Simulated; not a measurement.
Changing the bulk lifetime tau_b without iron: photoconductance decay in a wafer: bulk and surface recombination modes, and iron detection by pair splitting. Computed by a small Python program. Command: `OMP_NUM_THREADS=1 python calculate.py 3114090 3114091 out.jsonl pcd sweep`. One thread of a shared host (Intel(R) Xeon(R) Processor @ 2.30GHz), about 0.04 s of CPU time with the checks.

Both faces of the wafer have the same S; injection is low and all coefficients are constant. x runs from -W/2 to W/2.

Inputs (values chosen for the exercise, modelled on p-type silicon):
```
quantity                                   value        unit
thickness W                                  725  micrometre
diffusivity D                                 21      cm^2/s
surface recombination velocity S           91000        cm/s
iron density [Fe]                        1.3e+11      1/cm^3
electron cross section of Fe_i           9.5e-15        cm^2
effective electron cross section of FeB  3.8e-16        cm^2
thermal velocity v_th                    1.1e+07        cm/s
```

Method:
- Even modes cos(a x) obey b tan b = S W/(2 D) with b = a W/2, odd modes sin(a x) obey -b cot b = S W/(2 D); each decays at the rate 1/tau_b + D a^2.
- tau_eff is the decay time of the first mode. The surface time is 1/(D a^2) of that mode; shortcuts for it are W/(2 S), W^2/(pi^2 D) and their sum, whose error is sum/surface time - 1.
- Low-injection rates add: 1/tau = 1/tau_eff + v_th sigma [Fe], with sigma of FeB before and of Fe_i after the pairs are split; [Fe] = C (1/tau_after - 1/tau_before), C = 1/(v_th (sigma_i - sigma_FeB)); a 1 % change needs about [Fe] = 0.01 C/tau_eff. The value for FeB is an effective one that includes re-emission from its level.

One run for each value; columns: (1) bulk lifetime tau_b without iron (microsecond); (2) tau_eff (microsecond); (3) tau_eff/tau_b; (4) drop of the lifetime (%); (5) [Fe] for a 1 % change at this tau_eff (1/cm^3):
```
(1)       (2)         (3)     (4)         (5)
1       0.963  9.6252e-01   1.239  1.0356e+11
3.2     2.845  8.8921e-01   3.573  3.5031e+10
10      7.198  7.1977e-01   8.551  1.3849e+10
32     14.248  4.4526e-01  15.568  6.9960e+09
100    20.436  2.0436e-01  20.860  4.8778e+09
320    23.776  7.4300e-02  23.437  4.1925e+09
1000   25.041  2.5041e-02  24.368  3.9807e+09
3200   25.480  7.9625e-03  24.685  3.9122e+09
10000  25.619  2.5619e-03  24.785  3.8910e+09
```

What does the table show, and why?

Over the rows, tau_eff (microsecond) rises from 0.963 to 25.6 (exponent d ln y / d ln x 0.93 between the first rows and 0.0048 between the last); tau_eff/tau_b falls from 0.963 to 0.00256 (exponent d ln y / d ln x -0.068 between the first rows and -1.00 between the last); drop of the lifetime (%) rises from 1.24 to 24.8 (exponent d ln y / d ln x 0.91 between the first rows and 0.0035 between the last). At the high end the exponent of tau_eff is 0.00, close to 0: the surfaces set the decay.
